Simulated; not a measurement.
Inside a calculation: Schottky barriers and band offsets from neutrality levels. Values are carried at full precision from step to step, so a last printed digit may differ when a step is redone from the rounded ones.

Pinning factor S = 1/(1 + 0.1 (eps - 1)^2); depth of the neutrality level below vacuum PhiN = chi + Eg - EN. Barrier for electrons phi_n = S (WM - PhiN) + (PhiN - chi), for holes phi_p = Eg - phi_n; effective work function PhiN + S (WM - PhiN).

Constants: e^2/(4 pi eps0) = 14.39964547 eV angstrom.

Parameters, chosen for this exercise: Eg1 = 0.68 eV (gap of material 1, near Ge); chi1 = 4.12 eV (its electron affinity); eps1 = 16.09 (its optical dielectric constant); EN1 = 0.08 eV (its neutrality level above the valence top); WM = 3.91 eV (work function of a metal); Eg2 = 5.83 eV (gap of material 2, near HfO2); chi2 = 2.35 eV (its electron affinity); eps2 = 4.07 (its optical dielectric constant); EN2 = 3.61 eV (its neutrality level above the valence top); dl = 1.9 angstrom (width of the interface dipole layer); ei = 1 (its dielectric constant).

## Barrier of a metal contact

Compare with the Schottky-Mott value WM - chi (S = 1) and full pinning (S = 0).

S = 0.0421
PhiN = 4.720 eV
phi_n = 0.566 eV
phi_p = 0.114 eV
phi_n for S = 1 and S = 0 (eV): -0.210  0.600

The barrier lies 4 % of the way from the pinned to the Schottky-Mott value.

## Band offsets of two materials

Offset of the conduction edges, dEc = Ec(2) - Ec(1) = (chi1 - PhiN1) - (chi2 - PhiN2) + S (PhiN1 - PhiN2), PhiN = chi + Eg - EN, S = 1/(1 + 0.1 (eps - 1)^2) of the material with the wider gap; dEv = Ev(1) - Ev(2) = Eg2 - Eg1 - dEc.

Compare with the affinity rule (S = 1) and aligned neutrality levels (S = 0).

PhiN1, PhiN2 (eV): 4.720  4.570

S = 0.5148
dEc = 1.697 eV
dEv = 3.453 eV
dEc for S = 1 and S = 0 (eV): 1.770  1.620

As a gate insulator on material 1, material 2 should offer 1 eV at each edge; it does at both (smaller barrier 1.70 eV, for electrons).

## The density of gap states that S implies

S and PhiN are those of material 1, from the metal contact. In the picture of a dipole layer, S = 1/(1 + 4 pi (e^2/4 pi eps0) D dl/ei) with D states per area and energy. The charge in the gap states is D (WM - PhiN) S electrons missing per area, and the dipole step is (1 - S)(WM - PhiN). 1 angstrom^-2 = 1e16 cm^-2.

D = 6.623e+14 1/(cm^2 eV)
electrons missing from the gap states (negative: in excess) = -2.26e+13 cm^-2
dipole step = -0.776 eV

A surface holds about 1e15 atoms per cm^2, so 2.3 % of an electron per atom makes this step.

## Checks

- Offset for S = 1 against the difference of the affinities (eV): both 1.770.

A small program: `OMP_NUM_THREADS=1 python calculate.py 1880371 1880372 out.jsonl`; about 0.01 s, one thread, shared Intel(R) Xeon(R) Processor @ 2.30GHz.

Cost: the run behind this took under 0.01 s of wall time on one thread of Intel Xeon at 2.3 GHz. The host was shared, so the time is rough.
